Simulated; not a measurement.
Ellingham lines: oxide stability, oxygen pressures, gas ratios and reactions at interfaces: one step, computed by a small program. Command: `OMP_NUM_THREADS=1 python calculate.py 3016056 3016057 out.jsonl elling walk`. One thread of a shared host (Intel(R) Xeon(R) Processor @ 2.30GHz), about 0.01 s of CPU time with the checks.

dG = dH - T dS with constant dH and dS, pure solids at unit activity unless said otherwise, pressures in bar. The gas reaction is 2 H2 + O2 -> 2 H2O. Melting, changes of phase, lower oxides and carbides, which would bend or add lines, are left out.

Task: Free energies and dissociation pressures. dG = dH - T dS; metal and oxide coexist at log10 p(O2) = dG/(R T ln 10).

Inputs (values chosen for the exercise, modelled on Cr2O3 (oxide 1) and SiO2 (oxide 2)):
```
quantity,value,unit
dH of oxide 1,-753,kJ/mol O2
dS of oxide 1,-169,J/(mol K)
dH of oxide 2,-903.7,kJ/mol O2
dS of oxide 2,-174,J/(mol K)
temperature T,1075,K
```

Reactions per mole of O2: 4/3 Cr + O2 -> oxide 1; Si + O2 -> oxide 2.

Constants: R = 8.314462618 J/(mol K).

Give: dG of oxide 1; dG of oxide 2; log10 p(O2) of oxide 1; log10 p(O2) of oxide 2.

Result:

dG of oxide 1 = -571.325 kJ/mol O2

dG of oxide 2 = -716.65 kJ/mol O2

log10 p(O2) of oxide 1 = -27.76

log10 p(O2) of oxide 2 = -34.82

Oxide 2 lies lower, so its metal takes oxygen from the other oxide. Such pressures are far below any vacuum and are set only by buffers.
